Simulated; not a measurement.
# From time to remove the oxide in vacuum back to temperature T

Model: silicon, its oxide and volatile SiO: active and passive oxidation, oxide removal in vacuum and hydrogen. Computed by a small Python program. Command: `OMP_NUM_THREADS=1 python calculate.py 3021231 3021232 out.jsonl sioeq inv`. One thread of a shared host (Intel(R) Xeon(R) Processor @ 2.30GHz), about 0.01 s of CPU time with the checks.

Ideal gases, pure solids, standard pressure 1e5 Pa; N_Si = 49.9 atoms/nm^3, N_ox = 22.1 SiO2/nm^3, masses SiO 44.085 u and O2 31.998 u.

Inputs (values chosen for the exercise, modelled on the Si-O-H system): dH of Si + SiO2 -> 2 SiO(g) = 690.9 kJ/mol; dS of Si + SiO2 -> 2 SiO(g) = 337 J/(mol K); oxide thickness d = 0.73 nm; evaporation coefficient alpha of SiO = 0.036.

Constants: R = 8.314462618 J/(mol K); u = 1.6605390666e-27 kg; k_B = 1.380649e-23 J/K.

Method. At the Si/SiO2 contact p_eq(SiO) = 1e5 Pa x exp[-(dH - T dS)/(2 R T)]. Free evaporation: flux = alpha p_eq/sqrt(2 pi M k_B T); two SiO remove one SiO2, so the oxide thins at flux/(2 N_ox).

Task: A run gave the result below. Find the temperature T, known to lie between 950 and 1600 K.

time to remove the oxide in vacuum = 0.007430571 s

Result:

Each step takes the trial c = (a f_b - b f_a)/(f_b - f_a), f being the result less the target and a, b, c the logarithms of the listed values; c replaces end b, the old b replaces a if the sign of f changed, and otherwise f_a is halved.

Scan of the range:
```
temperature T (K)  time to remove the oxide in vacuum (s)
950                                           1.08426e+04
1040                                          2.57689e+02
1130                                          1.11494e+01
1230                                          5.85376e-01
1340                                          3.81752e-02
1470                                          2.57655e-03
1600                                          2.70461e-04
```

False position (Illinois rule, in the logarithm of the input) inside the bracket:
```
step    end a    end b    trial  time to remove the oxide in vacuum (s)
1     1340.00  1470.00  1451.56                              0.00366653
2     1340.00  1451.56  1428.90                              0.00572682
3     1340.00  1428.90  1412.35                              0.00800628
4     1428.90  1412.35  1416.51                              0.00735386
5     1412.35  1416.51  1416.02                              0.00742763
6     1412.35  1416.02  1415.98                              0.00743326
7     1416.02  1415.98  1416.00                              0.00743057
8     1415.98  1416.00  1416.00                              0.00743057
```

Time to remove the oxide in vacuum falls at every point of a 13-point scan of the range (every second point is shown), so one value fits; it is bracketed by 1340 and 1470. Answer: temperature T = 1416 K.

Caution: real oxides go by voids that nucleate and spread, which takes longer than uniform thinning.
